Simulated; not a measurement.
Worked calculation: transient enhanced diffusion after implantation: plus-n interstitials, dissolving clusters and loss to the surface. Computed by a small Python program that keeps every step. Command: `OMP_NUM_THREADS=1 python calculate.py 3029421 3029422 out.jsonl ted walk`. One thread of a shared host (Intel(R) Xeon(R) Processor @ 2.30GHz), about 0.01 s of CPU time with the checks. Intermediate numbers are printed to about 6 digits and carried at full precision; extremes and crossings named in words are read from the listed rows.

The implant leaves n Q interstitials in clusters at depth R_p. While clusters last they hold the free interstitials at a supersaturation S = C_I/C_I*; interstitials drain to the surface, and the part f_I of the dopant diffusion that uses interstitials speeds up in proportion to S.

Inputs (values chosen for the exercise, modelled on arsenic in silicon):
```
quantity                                        value      unit
dopant prefactor D0                              7.97    cm^2/s
dopant activation energy E                       3.99        eV
interstitial share f_I of the diffusion           0.4         -
prefactor of D_I C_I*                         1.4e+26  1/(cm s)
activation energy of D_I C_I*                    4.97        eV
prefactor S0 of the supersaturation           3.5e-05         -
energy E_S of the supersaturation                1.57        eV
implant dose Q                                2.8e+13    1/cm^2
interstitials kept per ion n                        1         -
depth of the damage R_p                           100        nm
surface recombination length L_s                   14        nm
starting width of the dopant profile sigma_0      4.6        nm
anneal (peak) temperature T                       700         C
ramp rate                                         400       C/s
```

Anneal: spike.

Constants: k_B = 8.617333262e-05 eV/K.

## Rates at the anneal temperature

D* = D0 exp(-E/(k_B T)); D_I C_I* = P0 exp(-E_I/(k_B T)); S = 1 + S0 exp(E_S/(k_B T)); flux to the surface J = D_I C_I* (S - 1)/(R_p + L_s); D/D* = f_I S + (1 - f_I)/S, taking vacancies as depleted to 1/S. 1 nm = 1e-7 cm. Temperatures in kelvin are T(C) + 273.15.

equilibrium diffusivity D* = 1.72953e-20 cm^2/s

D_I C_I* = 2.55472 1/(cm s)

supersaturation S = 4730.67

flux J = 1.05991e+09 1/(cm^2 s)

enhancement D/D* = 1892.27

## Duration and total effect at this temperature

The clusters last tau = n Q/J. If they dissolve fully at this T, the extra budget is (D/D* - 1) D* tau.

duration tau = 26417.3 s

extra budget if complete = 8.64109e-13 cm^2

For f_I S well above 1 this is f_I n Q (R_p + L_s) D*/(D_I C_I*) = 8.64e-13 cm^2, which does not depend on S.

## The anneal

Spike: T rises from 600 C to the peak at the ramp rate and falls back at a third of that rate, without hold. Trapezoid rule with 4000 equal temperature steps each way. Integrate dN/dt = -J while N > 0 from N = n Q, and d(Dt)/dt = D* (D/D*) while N > 0, D* afterwards; sigma^2 = sigma_0^2 + 2 (Dt).

budget (Dt) with the transient = 1.00334e-17 cm^2

budget without it = 3.38558e-21 cm^2

share of interstitials left = 0.999991

final width sigma = 4.60022 nm

width without the transient = 4.60000 nm

100 % of the interstitials remain and will act in later steps. The budget is 2960 times the equilibrium one. Caution: a constant S is a simplification: real clusters ripen, so S falls during the anneal; extrinsic diffusion, dopant clustering and the effect of the surface on the dopant profile are ignored.

## Complete anneals at different temperatures

Each row is isothermal and lasts just tau = n Q/J; total budget D* (D/D*) tau, equilibrium part D* tau; sigma^2 = sigma_0^2 + 2 (Dt).

Removing all clusters:
```
T (C)        S      tau (s)  total budget (cm^2)  equilibrium part (cm^2)  sigma (nm)
700    4730.67  2.64173e+04          8.64566e-13              4.56894e-16     13.9310
750    1895.48  3.64256e+03          4.88556e-13              6.44369e-16     10.9028
800     827.37  6.04100e+02          2.91274e-13              8.80114e-16      8.9115
850     389.10  1.17567e+02          1.81976e-13              1.16920e-15      7.5865
900     195.40  2.63058e+01          1.18500e-13              1.51608e-15      6.6978
950     104.03  6.65241e+00          8.00993e-14              1.92456e-15      6.0975
1000     58.40  1.87415e+00          5.60384e-14              2.39775e-15      5.6893
1050     34.43  5.81045e-01          4.05089e-14              2.93805e-15      5.4094
1100     21.25  1.96179e-01          3.02454e-14              3.54722e-15      5.2162
```

tau falls by a factor 130000 from the first row to the last, with an activation energy near E_I - E_S = 3.40 eV. The total budget goes from 8.65e-13 to 3.02e-14 cm^2: a hotter anneal gives less diffusion, as D*/(D_I C_I*) falls with an energy E_I - E = 0.98 eV. This is why damage is removed hot and fast.

Checks made by the program: equilibrium budget against adaptive quadrature (relative difference 1e-07).
